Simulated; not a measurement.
## Charge stability of a double quantum dot, constant-interaction model with a charge sensor: a scan of gate 1

Capacitance matrix C = [[C1, -Cm], [-Cm, C2]], C1 = G1 + X1 + Cm + L1, C2 = G2 + X2 + Cm + L2. Gate charges n1 = (G1 V1 + X1 V2)/q, n2 = (X2 V1 + G2 V2)/q. The state (N1, N2) has U = (1/2) d^T E d with d = (N1 - n1, N2 - n2) and E = q^2 C^(-1). Leads at 0 V; no tunnel coupling, spin or level spacing. The sensor reads s1 <N1> + s2 <N2>.

Thermal means over all states within two electrons of the gate charges.

Parameters, values chosen for the exercise: gate 1 to dot 1 G1 = 22 aF; gate 2 to dot 2 G2 = 17 aF; gate 2 to dot 1 X1 = 3.6 aF; gate 1 to dot 2 X2 = 1.8 aF; between the dots Cm = 30 aF; dot 1 to leads and ground L1 = 45 aF; dot 2 to leads and ground L2 = 93 aF; sensor weight of dot 1 s1 = 0.88; sensor weight of dot 2 s2 = 0.18; temperature T = 0.53 K; voltage of gate 2 V2 = 10.6 mV.

Constants: q = 1.602176634e-19 C, kB = 1.380649e-23 J/K, Vt = kB T/q. Results are converted to the units shown.

A scan of gate 1:
```
V1 (mV)   <N1>   <N2>  sensor  N1 of the ground state  N2 of the ground state
1.69     0.505  1.002   0.625                       1                       1
3.05     0.999  1.000   1.059                       1                       1
4.41     1.000  1.000   1.060                       1                       1
5.77     1.000  1.000   1.060                       1                       1
7.12     1.000  1.002   1.061                       1                       1
8.48     1.129  1.013   1.176                       1                       1
9.84     1.994  1.001   1.935                       2                       1
11.2     2.000  1.000   1.940                       2                       1
12.6     2.000  1.002   1.940                       2                       1
13.9     2.000  1.010   1.942                       2                       1
15.3     2.024  1.061   1.972                       2                       1
16.6     2.941  1.017   2.771                       3                       1
18       3.000  1.001   2.820                       3                       1
```

Read the table: what changes, and by how much?

The ground state changes 2 time(s) between the rows listed: (1,1) to (2,1); (2,1) to (3,1). Adding to dot 1 moves the sensor by s1 = 0.88, adding to dot 2 by s2 = 0.18, and a shift from dot 2 to dot 1 by 0.700. Far from triple points dot 1 gains an electron about every q/(G1 + X2 Cm/C2) = 7.16 mV.

Numbers from a small program (`OMP_NUM_THREADS=1 python calculate.py 2470019 2470020 out.jsonl`; about 0.01 s on one thread of a shared Intel Xeon 2.30GHz).
